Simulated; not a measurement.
Inside a calculation: Schottky barriers and band offsets from neutrality levels. Values are carried at full precision from step to step, so a last printed digit may differ when a step is redone from the rounded ones.

Pinning factor S = 1/(1 + 0.1 (eps - 1)^2); depth of the neutrality level below vacuum PhiN = chi + Eg - EN. Barrier for electrons phi_n = S (WM - PhiN) + (PhiN - chi), for holes phi_p = Eg - phi_n; effective work function PhiN + S (WM - PhiN).

Constants: e^2/(4 pi eps0) = 14.39964547 eV angstrom.

Inputs chosen for the exercise:
- Eg1 = 1.44 eV (gap of material 1, near GaAs)
- chi1 = 4.08 eV (its electron affinity)
- eps1 = 10.69 (its optical dielectric constant)
- EN1 = 0.54 eV (its neutrality level above the valence top)
- WM = 5.19 eV (work function of a metal)
- Eg2 = 5.75 eV (gap of material 2, near HfO2)
- chi2 = 2.37 eV (its electron affinity)
- eps2 = 3.93 (its optical dielectric constant)
- EN2 = 3.62 eV (its neutrality level above the valence top)
- dl = 4.5 angstrom (width of the interface dipole layer)
- ei = 1 (its dielectric constant)

## Barrier of a metal contact

Compare with the Schottky-Mott value WM - chi (S = 1) and full pinning (S = 0).

S = 0.0963
PhiN = 4.980 eV
phi_n = 0.920 eV
phi_p = 0.520 eV
phi_n for S = 1 and S = 0 (eV): 1.110  0.900

The barrier lies 10 % of the way from the pinned to the Schottky-Mott value.

## Band offsets of two materials

Offset of the conduction edges, dEc = Ec(2) - Ec(1) = (chi1 - PhiN1) - (chi2 - PhiN2) + S (PhiN1 - PhiN2), PhiN = chi + Eg - EN, S = 1/(1 + 0.1 (eps - 1)^2) of the material with the wider gap; dEv = Ev(1) - Ev(2) = Eg2 - Eg1 - dEc.

Compare with the affinity rule (S = 1) and aligned neutrality levels (S = 0).

PhiN1, PhiN2 (eV): 4.980  4.500

S = 0.5381
dEc = 1.488 eV
dEv = 2.822 eV
dEc for S = 1 and S = 0 (eV): 1.710  1.230

As a gate insulator on material 1, material 2 should offer 1 eV at each edge; it does at both (smaller barrier 1.49 eV, for electrons).

## The density of gap states that S implies

S and PhiN are those of material 1, from the metal contact. In the picture of a dipole layer, S = 1/(1 + 4 pi (e^2/4 pi eps0) D dl/ei) with D states per area and energy. The charge in the gap states is D (WM - PhiN) S electrons missing per area, and the dipole step is (1 - S)(WM - PhiN). 1 angstrom^-2 = 1e16 cm^-2.

D = 1.153e+14 1/(cm^2 eV)
electrons missing from the gap states (negative: in excess) = 2.33e+12 cm^-2
dipole step = 0.190 eV

A surface holds about 1e15 atoms per cm^2, so 0.2 % of an electron per atom makes this step.

## Checks

- Offset for S = 1 against the difference of the affinities (eV): both 1.710.

(a small program, `OMP_NUM_THREADS=1 python calculate.py 1850177 1850178 out.jsonl`, Intel(R) Xeon(R) Processor @ 2.30GHz, 1 thread, shared host, about 0.01 s.)
